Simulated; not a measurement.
# Polytypes and stacking faults of a tetrahedral semiconductor in an axial Ising model with couplings up to third neighbours, step by step

A worked calculation. Computed by a small Python program that keeps every step. Command: `OMP_NUM_THREADS=1 python calculate.py 3012306 3012307 out.jsonl polytype walk`. One thread of a shared host (Intel(R) Xeon(R) Processor @ 2.30GHz), about 0.01 s of CPU time with the checks. Intermediate numbers are printed to about 7 digits and carried at full precision; extremes and crossings named in words are read from the listed rows.

Each double layer has s = +1 or -1 for the sense of its stacking step; E per pair of atoms = E0 - sum_n J_n <s_i s_(i+n)>, n = 1, 2, 3. Hexagonality h = (1 - <s_i s_(i+1)>)/2.

Inputs (values chosen for the exercise, of the order of those of SiC for J, a, G and the gaps): J1 = 1.21 meV/pair; J2 = -2.5 meV/pair; J3 = -0.16 meV/pair; basal lattice constant a = 3.08 angstrom; shear modulus G = 185 GPa; Poisson ratio nu = 0.28; gap of 3C = 2.39 eV; gap of 4H = 3.26 eV; binding energy of the fault level E_b = 0.2 eV; in-plane mass m = 0.3 m0; effective density of states N_c at 300 K = 1.3e+19 1/cm^3; electron density n = 7.9e+17 1/cm^3; temperature T = 1150 K.

Host polytype: 4H.

Constants: 1 eV/angstrom^2 = 16.02176634 J/m^2; m_0 = 9.1093837015e-31 kg; hbar = 1.054571817e-34 J s; k_B = 1.380649e-23 J/K; k_B = 8.617333262e-05 eV/K.

## Energies of the polytypes

correlations of the repeat units 3C (+), 2H (+-), 4H (++--), 6H (+++---), 15R (+++--), 8H (++++----), 21R (++++---), 9R (++-), rows 3C, 2H, 4H, 6H, 15R, 8H, 21R, 9R, columns n = 1, n = 2, n = 3:
```
[[1.000000, 1.000000, 1.000000],
 [-1.000000, 1.000000, -1.000000],
 [0.000000, -1.000000, 0.000000],
 [0.333333, -0.333333, -1.000000],
 [0.200000, -0.600000, -0.600000],
 [0.500000, 0.000000, -0.500000],
 [0.428571, -0.142857, -0.714286],
 [-0.333333, -0.333333, 1.000000]]
```

E - E(3C) = sum_n J_n (1 - C_n), C_n = <s_i s_(i+n)>. The gap is taken linear in h between 3C (h = 0) and 4H (h = 1/2), a rough rule, with a dash beyond.

Polytypes:
```
polytype         h  E - E(3C) (meV/pair)  gap by the linear rule (eV)
3C        0.000000              0.000000                     2.390000
2H        1.000000              2.100000                            -
4H        0.500000             -3.950000                     3.260000
6H        0.333333             -2.846667                     2.970000
15R       0.400000             -3.288000                     3.086000
8H        0.250000             -2.135000                     2.825000
21R       0.285714             -2.440000                     2.887143
9R        0.666667             -1.720000                            -
```

E(2H) - E(3C) = 2.1 meV/pair

E(4H) - E(3C) = -3.95 meV/pair

E(6H) - E(3C) = -2.846667 meV/pair

The lowest is 4H, 0.662 meV/pair below 15R. J1/|J2| = 0.48: for J3 = 0 and J2 < 0 the ground state is 2H below -2, 4H between -2 and 2, and 3C above 2; at 2 itself all periods with bands of two or more layers are degenerate.

## Back from three energies to J1, J2, J3

With d2, d4, d6 the energies of 2H, 4H, 6H over 3C: d2 = 2 J1 + 2 J3, d4 = J1 + 2 J2 + J3, d6 = (2/3) J1 + (4/3) J2 + 2 J3, so J2 = (d4 - d2/2)/2, J3 = (3/4)(d6 - (2/3) d4), J1 = d2/2 - J3.

J1 recovered = 1.21 meV/pair

J2 recovered = -2.5 meV/pair

J3 recovered = -0.1600000 meV/pair

## Stacking-fault energies

fault coefficients k_n, rows single Shockley (31), double Shockley (62), Frank-type (32), columns J1, J2, J3:
```
[[0, -4, 0],
 [-4, -8, 0],
 [-1, -2, 3]]
```

Faults in 4H: the sequences single Shockley (31) (+++-), double Shockley (62) (++++++--), Frank-type (32) (+++--) are put between perfect repeats; k_n = (layers x C_n of the host) - sum_i s_i s_(i+n). gamma = sum k_n J_n/A, A = (sqrt 3/2) a^2; 1 meV/angstrom^2 = 16.02177 mJ/m^2.

gamma (mJ/m^2): single Shockley (31) 19.50196, double Shockley (62) 29.56498, Frank-type (32) 6.45515

energy of the glide fault, single Shockley (31) = 19.50196 mJ/m^2

The cheapest is the Frank-type (32) fault.

## Splitting of a basal screw dislocation

Screw line, bounded by the single Shockley (31) fault of energy gamma: b = a, partials b_p = a/sqrt 3; d = G b_p^2 (2 - 3 nu)/(8 pi gamma (1 - nu)). One partial is driven off by the shear stress gamma/b_p along its Burgers vector.

splitting width d = 19.22911 nm

stress to open the fault = 109.6701 MPa

## Electronic energy gained by the fault

The fault binds electrons in a two-dimensional band E_b below the conduction edge, g2 = m m0/(pi hbar^2) for one valley. With the Fermi level held by the bulk, eta = ln[n/N_c(T)], N_c(T) = N_c (T/300)^1.5, the grand potential falls by g2 (k_B T)^2 F1(x), x = eta + E_b/(k_B T), F1(x) = integral from 0 to infinity of ln(1 + exp(x - t)) dt; sheet density g2 k_B T ln(1 + e^x). Band bending by the trapped charge is left out, so the gain is an upper bound. Net fault energy = gamma of the single Shockley (31) fault less the electronic gain.

x = -2.798097

sheet density = 7.344891e+11 1/cm^2

electronic gain = 0.1183538 mJ/m^2

net fault energy = 19.38361 mJ/m^2

The gain offsets 0.61 % of the fault energy.

## Gain against electron density

The formulas are those given above.

At T:
```
n (1/cm^3)          x  sheet density (1/cm^2)  gain (mJ/m^2)    gain/gamma  gain/gamma at T + 200 K
1.00e+14    -11.77271            9.577727e+07   1.520703e-05  7.797692e-07             6.265201e-07
1.00e+15     -9.47013            9.577394e+08   1.520677e-04  7.797557e-06             6.265138e-06
1.00e+16     -7.16754            9.574072e+09   1.520413e-03  7.796204e-05             6.264504e-05
1.00e+17     -4.86496            9.541020e+10   1.517784e-02  7.782724e-04             6.258179e-04
1.00e+18     -2.56237            9.226392e+11   1.492350e-01  7.652304e-03             6.196153e-03
5.00e+18     -0.95294            4.050336e+12   6.974228e-01  3.576167e-02             2.972179e-02
2.00e+19      0.43336            1.158848e+13   2.313302e+00  1.186189e-01             1.047334e-01
```

For x well below 0 the gain is k_B T times the sheet density and linear in n; for x well above 0 the well fills and the gain grows only about as x^2. It stays below the fault energy in all rows; 200 K more changes it by a factor 0.80 at 1e16.

Checks made by the program: the recovered constants (relative difference below 1e-10).
